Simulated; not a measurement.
k.p theory built from an empirical-pseudopotential calculation at Gamma: sweeps and comparisons. A value that a table varies takes the place of the one given here.

Empirical pseudopotential on the fcc lattice, atoms at +/- tau, tau = a (1,1,1)/8, no spin-orbit coupling. H(G,G') = c (2 pi/a)^2 |k + G|^2 delta + VS(q) cos(q.tau) + i VA(q) sin(q.tau), q = G - G', c = hbar^2/2m0; k and G in units of 2 pi/a; VS at |q|^2 = 3, 8, 11 and VA at 3, 4, 11, in rydberg, zero elsewhere. The basis is fixed: all 59 G with |G|^2 up to Gcut. Energies are counted from the fourth level at Gamma.

k.p in the lowest n states at Gamma: H_nm = (E_n + c k^2) delta + 2 c k.<n|G|m>, k in 1/angstrom; with all states of the basis it is exact.

Empirical pseudopotential on the fcc lattice, atoms at +/- tau, tau = a (1,1,1)/8, no spin-orbit coupling. H(G,G') = c (2 pi/a)^2 |k + G|^2 delta + VS(q) cos(q.tau) + i VA(q) sin(q.tau), q = G - G', c = hbar^2/2m0; k and G in units of 2 pi/a; VS at |q|^2 = 3, 8, 11 and VA at 3, 4, 11, in rydberg, zero elsewhere. The basis holds all G with |G|^2 up to a cut-off. Energies are counted from the fourth level at Gamma.

For a multiplet A of d_A states, W(B) = (4 c/(3 d_A)) sum over n in A, m in B and i = x, y, z of |<n|G_i|m>|^2 (G in 1/angstrom, <n|G_i|m> = sum_G c_n(G)* G_i c_m(G)); the mean inverse mass of A is 1 + sum_B W(B)/(E_A - E_B). Multiplets with W = 0 are left out.

Valence parameters: D(u) = c + 4 c^2 sum_m <n|u.G|m><m|u.G|n'>/(0 - E_m) on the valence triplet, in units of c, has eigenvalues L, M, M along [100] and (L + 2M + 2N)/3, (L + 2M - N)/3 twice along [111]; g1 = -(L + 2M)/3, g2 = -(L - M)/6, g3 = -N/6.

Constants: hbar^2/2m0 = 3.80998211 eV angstrom^2; Ry = 13.60569312 eV.

Parameters, chosen for this exercise (near those of GaAs; the results hold for these values, not for the real material): a = 5.641 angstrom (lattice constant); VS = (-0.234, 0.009, 0.062) Ry (symmetric form factors); VA = (0.07, 0.049, 0.01) Ry (antisymmetric form factors); Gcut = 12 (2 pi/a)^2 (largest |G|^2 of the fixed basis); VS3 = -0.234 Ry; VS8 = 0.009 Ry; VS11 = 0.062 Ry; VA3 = 0.07 Ry; VA4 = 0.049 Ry; VA11 = 0.01 Ry.

## How many bands a k.p model needs: band 5 from Gamma to K

Band 5 (counted from below) at k = f (0.75, 0.75, 0) 2 pi/a; n ends on whole multiplets.

Energies (eV):

| f | n = 8 | n = 15 | n = 27 | n = 59 (exact) |
|---|---|---|---|---|
| 0.000 | 1.462 | 1.462 | 1.462 | 1.462 |
| 0.125 | 2.148 | 2.135 | 2.134 | 2.134 |
| 0.250 | 2.990 | 2.907 | 2.901 | 2.900 |
| 0.375 | 3.675 | 3.410 | 3.395 | 3.392 |
| 0.500 | 4.374 | 3.683 | 3.662 | 3.655 |
| 0.625 | 5.180 | 3.633 | 3.614 | 3.599 |
| 0.750 | 6.126 | 3.317 | 3.301 | 3.273 |
| 0.875 | 7.226 | 2.929 | 2.912 | 2.867 |
| 1.000 | 8.485 | 2.591 | 2.570 | 2.504 |

How do the results move?

With n = 8 the band stays within 0.05 eV of the exact one up to f = 0.125 (error at K: +5.982 eV). With n = 15 the band stays within 0.05 eV of the exact one up to f = 0.750 (error at K: +0.087 eV). With n = 27 the band stays within 0.05 eV of the exact one up to f = 0.875 (error at K: +0.066 eV). A smaller basis can only raise a level. The exact band has its minimum on these points at f = 0.000; n = 8 puts it at f = 0.000.

## Convergence with the plane-wave basis

E_s is the lowest empty singlet, Ep its W to the valence triplet, m its mass.

Results:

| cut-off | plane waves | E_s (eV) | Ep (eV) | m (m0) | g1 | g2 | g3 |
|---|---|---|---|---|---|---|---|
| 8 | 27 | 1.395 | 18.00 | 0.0722 | 5.85 | 1.82 | 2.53 |
| 11 | 51 | 1.423 | 18.34 | 0.0723 | 5.81 | 1.90 | 2.47 |
| 12 | 59 | 1.462 | 18.33 | 0.0741 | 5.77 | 1.81 | 2.44 |
| 16 | 65 | 1.461 | 18.35 | 0.0740 | 5.79 | 1.82 | 2.44 |
| 19 | 89 | 1.460 | 18.34 | 0.0740 | 5.79 | 1.82 | 2.44 |
| 20 | 113 | 1.465 | 18.34 | 0.0742 | 5.78 | 1.81 | 2.43 |
| 24 | 137 | 1.466 | 18.34 | 0.0743 | 5.77 | 1.81 | 2.43 |

How do the results move?

Against the last row, E_s errs most, by -0.070 eV, at cut-off 8, and by -0.001 eV in the last row but one. Ep varies by 1.9 % over the table and m by 2.8 %: the mass, near E_s/Ep, inherits the errors of both. Local form factors fix the converged values only roughly. The gap is a difference of two levels, so it need not converge steadily, and here it does not.

## What each form factor does (empirical-pseudopotential levels)

Lowest empty singlet and triplet at Gamma and the valence width there (fixed basis); lowest empty level at X = (1,0,0) and L = (1/2,1/2,1/2) from the valence top, these levels and that top with all |k + G|^2 up to 21. Singlet and triplet count orbital degeneracy. VS3 is VS at |q|^2 = 3, and so on. The row for a keeps the form factors fixed, so it is no model of a real expansion, which changes them too. Each row changes one parameter from the base and keeps the others.

Results:

| case | singlet (eV) | triplet (eV) | X (eV) | L (eV) | width (eV) |
|---|---|---|---|---|---|
| base | 1.462 | 4.527 | 1.880 | 1.734 | 12.251 |
| a = 5.697 angstrom | 1.503 | 4.551 | 2.014 | 1.819 | 11.989 |
| VS3 = -0.244 Ry | 1.442 | 4.660 | 2.134 | 1.841 | 12.242 |
| VS8 = -0.001 Ry | 1.012 | 4.610 | 1.843 | 1.523 | 12.402 |
| VS11 = 0.052 Ry | 0.966 | 4.363 | 1.636 | 1.406 | 12.456 |
| VA3 = 0.06 Ry | 1.376 | 4.414 | 1.681 | 1.648 | 12.223 |
| VA4 = 0.039 Ry | 1.453 | 4.352 | 1.847 | 1.576 | 12.223 |
| VA11 = 0 Ry | 1.681 | 4.529 | 1.999 | 1.802 | 12.169 |

How do the results move?

The largest shifts from the base row, up to three for each result and ties (the steps differ in size, so this ranks the rows, not the parameters). singlet (eV): VS11 -0.496, VS8 -0.450, VA11 +0.219. triplet (eV): VA4 -0.175, VS11 -0.163, VS3 +0.133. X (eV): VS3 +0.254, VS11 -0.244, VA3 -0.198. L (eV): VS11 -0.328, VS8 -0.210, VA4 -0.158. width (eV): a -0.262, VS11 +0.205, VS8 +0.152.

(a small program, `OMP_NUM_THREADS=1 python calculate.py 1081019 1081020 out.jsonl`, Intel(R) Xeon(R) Processor @ 2.30GHz, 1 thread, shared host, about 0.4 s.)
